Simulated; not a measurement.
Inside a calculation. Model: interface traps by the conductance method, a continuum of levels.

A small program, about 0.01 s, one thread, Intel Xeon 2.30GHz (shared host): `OMP_NUM_THREADS=1 python calculate.py 2030140 2030141 out.jsonl` Printed values are rounded.

MOS capacitor on an n-type substrate; psi is the band bending, negative in depletion; only majority carriers are counted. The traps exchange electrons with the conduction band; their admittance lies in parallel with Cd, and that pair in series with Cox and Rs. w = 2 pi f.

Values chosen for this exercise; band and dielectric values close to those of silicon:
- T = 300 K (temperature)
- eps_r = 11.6 (relative permittivity)
- Nd = 3.1e17 cm^-3 (donor density)
- EOT = 30 nm (equivalent oxide thickness)
- ps = -0.11 V (band bending psi)
- sn = 1.2e-17 cm^2 (capture cross-section for electrons)
- vth = 2.3e7 cm/s (thermal velocity)
- Dit = 6.4e11 cm^-2 eV^-1 (interface trap density)
- Rs = 0 ohm cm^2 (series resistance times area)
- f = 5e5 Hz (signal frequency)

Constants: q = 1.602176634e-19 C, kB = 1.380649e-23 J/K, Vt = kB T/q, eps0 = 8.8541878128e-14 F/cm where lengths are in cm. Results are converted to the units shown.

## Capacitances and time constant

Cox = 3.9 eps0/EOT, LD = sqrt(eps0 eps_r Vt/(q Nd)), u = psi/Vt, Cd = (eps0 eps_r/(sqrt(2) LD)) |exp(u) - 1|/sqrt(exp(u) - u - 1); ns = Nd exp(u); tau = 1/(sn vth ns), Cit = q Dit (Dit per eV).

Cox = 115.104 nF/cm^2
Cd = 541.564 nF/cm^2
ns = 4.39990e15 cm^-3
tau = 8.23470e-7 s
Cit = 102.539 nF/cm^2

## Parallel conductance and capacitance

With x = w tau: Gp/w = Cit ln(1 + x^2)/(2 x), Cp = Cd + Cit arctan(x)/x.

x = 2.58701
Gp/w = 40.4341 nF/cm^2
Cp = 589.204 nF/cm^2

The peak of Gp/w lies at x = 1.98 with the height 0.402 Cit; this frequency gives 0.394 Cit.

## What the bridge reads

Z = Rs + 1/(i w Cox) + 1/(Gp + i w Cp); the bridge reads 1/Z = Gm + i w Cm.

Cm = 96.3548 nF/cm^2
Gm/w = 1.07641 nF/cm^2

## Extraction from the readings

Ignoring Rs: Gp/w = w Cox^2 Gm/[Gm^2 + w^2 (Cox - Cm)^2].

extracted Gp/w = 40.4341 nF/cm^2

With Rs = 0 this returns Gp/w exactly.
